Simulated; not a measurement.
Worked calculation: sublimation growth of silicon carbide: vapour species, transport through an inert gas, growth rate and heat balance. Computed by a small Python program that keeps every step. Command: `OMP_NUM_THREADS=1 python calculate.py 3120032 3120033 out.jsonl pvt walk`. One thread of a shared host (Intel(R) Xeon(R) Processor @ 2.30GHz), about 0.01 s of CPU time with the checks. Intermediate numbers are printed to about 7 digits and carried at full precision; extremes and crossings named in words are read from the listed rows.

One-dimensional transport from source to seed; both surfaces are in equilibrium with SiC and carbon. Silicon is in excess in the vapour, so the carbon flux sets the growth. Molar volume of SiC 12.47 cm^3/mol; masses 28.09, 68.18 and 52.11 g/mol for Si, Si2C and SiC2.

Inputs (values chosen for the exercise, of the order of those over SiC in contact with graphite):
```
quantity                             value      unit
A(Si)                                12.82         -
B(Si)                                27530         K
A(Si2C)                              14.89         -
B(Si2C)                              34170         K
A(SiC2)                              15.11         -
B(SiC2)                              34050         K
seed temperature T                    2600         K
source less seed temperature            16         K
gap L                                  4.7        cm
inert gas pressure p                   100        Pa
diffusivity at 273 K and 1e5 Pa       0.13    cm^2/s
temperature exponent of D             1.75         -
sticking coefficient alpha            0.85         -
thermal conductivity of the crystal   0.28  W/(cm K)
heat released per mole of SiC          579    kJ/mol
boule length                           2.4        cm
```

Constants: k_B = 1.380649e-23 J/K; u = 1.6605390666e-27 kg; N_A = 6.02214076e+23 1/mol.

## Vapour at seed and source

log10(p_i/Pa) = A_i - B_i/T. Si/C = (p_Si + 2 p_Si2C + p_SiC2)/(p_Si2C + 2 p_SiC2); the carbon carried is p_Si2C + 2 p_SiC2.

pressures at the seed (Pa): Si 170.4270, Si2C 55.9361, SiC2 103.2396

pressures at the source (Pa): Si 197.8334, Si2C 67.3090, SiC2 124.1495

Si/C in the vapour at the seed = 1.469194

total at the source = 389.2920 Pa

ratio of carbon carried, source over seed = 1.202705

Si is the main species at the seed. Caution: the vapour is not dilute in the inert gas, so convective (Stefan) flow, left out here, raises the flux.

## Transport and growth rate

D = D0 (T_m/273)^n (1e5/p) at the mean temperature T_m. Flux of species i: J_i = (p_source - p_seed)/(R_d + R_i), R_d = k_B T_m L/D, R_i = 2 sqrt(2 pi m_i k_B T_m)/alpha for the two surfaces. Growth rate = (J_Si2C + 2 J_SiC2) V_m/N_A. Excess silicon = (J_Si + 2 J_Si2C + J_SiC2)/(J_Si2C + 2 J_SiC2) - 1.

D = 6748.341 cm^2/s

R_d/R_i for SiC2 = 7.617460

fluxes (1/(cm^2 s)): Si 9.967764e+17, Si2C 3.942954e+17, SiC2 7.370413e+17

growth rate = 1.392781 mm/h

excess silicon per SiC grown = 0.3500526

time for the boule at this rate = 17.23171 h

Diffusion through the gas limits the rate. These fluxes carry 0.35 silicon atoms per SiC beyond what growth needs; they must escape or react with the walls, and the source is left rich in carbon.

## Self-heating of the growth face

The heat of growth q = rate x heat/V_m must flow back through the boule and raises its face by q h/k. With the back of the boule held at T, the face sits at T + x where x = q(T + x, dT - x) h/k; other heat flows are left out.

heat of growth at the first rate = 1.796356 W/cm^2

rise of the face x = 8.019104 K

rate with self-heating = 0.7253758 mm/h

loss of rate = 47.91889 %

## Pressure as the throttle

The formulas are those given above.

Against the inert gas pressure:
```
p (Pa)    D (cm^2/s)  R_d/R_i for SiC2   rate (mm/h)
10      6.748341e+04      7.617460e-01  6.726351e+00
30      2.249447e+04      2.285238e+00  3.633370e+00
100     6.748341e+03      7.617460e+00  1.392781e+00
300     2.249447e+03      2.285238e+01  5.043135e-01
1000    6.748341e+02      7.617460e+01  1.560063e-01
3000    2.249447e+02      2.285238e+02  5.246907e-02
10000   6.748341e+01      7.617460e+02  1.579035e-02
30000   2.249447e+01      2.285238e+03  5.268197e-03
80000   8.435426e+00      6.093968e+03  1.976131e-03
```

The exponent d ln(rate)/d ln p is -0.56 between the first rows and -1.00 between the last; R_d equals R_i at p = 13 Pa. At 8e4 Pa the rate is 0.013 of that at 1000 Pa, which is why a high pressure can hold growth back during heat-up. Rows with p below a few times 390 Pa, the vapour pressure of the source, are outside the dilute model.

Checks made by the program: small-dT limit of the rate against the derivative of the pressures (relative difference 5e-06).
